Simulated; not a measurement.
Silicon, its oxide and volatile SiO: active and passive oxidation, oxide removal in vacuum and hydrogen. Changing the oxidant fraction y. Computed by a small Python program. Command: `OMP_NUM_THREADS=1 python calculate.py 3007243 3007244 out.jsonl sioeq sweep`. One thread of a shared host (Intel(R) Xeon(R) Processor @ 2.30GHz), about 0.01 s of CPU time with the checks.

Ideal gases, pure solids, standard pressure 1e5 Pa; N_Si = 49.9 atoms/nm^3, N_ox = 22.1 SiO2/nm^3, masses SiO 44.085 u and O2 31.998 u.

Inputs (values chosen for the exercise, modelled on the Si-O-H system):
```
quantity                               value       unit
dH of Si + SiO2 -> 2 SiO(g)            693.7     kJ/mol
dS of Si + SiO2 -> 2 SiO(g)              337  J/(mol K)
temperature T                           1260          K
total pressure p                           1         Pa
sticking coefficient s                0.0054          -
evaporation coefficient alpha of SiO   0.041          -
```

Ambient: O2 at low pressure (molecular flow).

Constants: R = 8.314462618 J/(mol K); u = 1.6605390666e-27 kg; k_B = 1.380649e-23 J/K.

Method:
- At the Si/SiO2 contact p_eq(SiO) = 1e5 Pa x exp[-(dH - T dS)/(2 R T)].
- Molecular flow: each O2 that sticks makes two SiO. The surface stays bare (active) while 2 s p_ox/sqrt(M_O2) < alpha p_eq/sqrt(M_SiO), so p_c = alpha p_eq sqrt(M_O2/M_SiO)/(2 s). Etch rate when active = 2 s x flux of O2/N_Si.
- p_ox = y p.

One run for each value; columns: (1) oxidant fraction y (ppm); (2) temperature above which the surface stays bare (K); (3) etch rate at min(p_ox, p_c) (nm/min); (4) p_ox/p_c:
```
(1)          (2)         (3)         (4)
4.70e+01   972.0  8.0088e-03  5.4918e-05
1.60e+02  1000.6  2.7264e-02  1.8695e-04
5.60e+02  1031.6  9.5424e-02  6.5434e-04
2.00e+03  1065.1  3.4080e-01  2.3369e-03
6.80e+03  1099.4  1.1587e+00  7.9455e-03
2.40e+04  1137.2  4.0896e+00  2.8043e-02
8.30e+04  1177.1  1.4143e+01  9.6982e-02
2.90e+05  1220.1  4.9416e+01  3.3885e-01
1.00e+06  1266.0  1.4583e+02  1.1685e+00
```

Describe and explain the trends.

Over the rows, temperature above which the surface stays bare (K) rises from 972 to 1270 (exponent d ln y / d ln x 0.024 between the first rows and 0.030 between the last); etch rate at min(p_ox, p_c) (nm/min) rises from 0.00801 to 146 (exponent d ln y / d ln x 1.0 between the first rows and 0.87 between the last); p_ox/p_c rises from 5.49e-5 to 1.17 (exponent d ln y / d ln x about 1.0 throughout). At the low end the exponent of etch rate at min(p_ox, p_c) is 1.00, close to 1: supply-limited etching. Each decade of oxidant costs about 68 K in bake temperature on average, more at the hot end.

Caution (rows 1.00e6): near the boundary oxide covers the surface in patches, and roughening and pitting are worst.
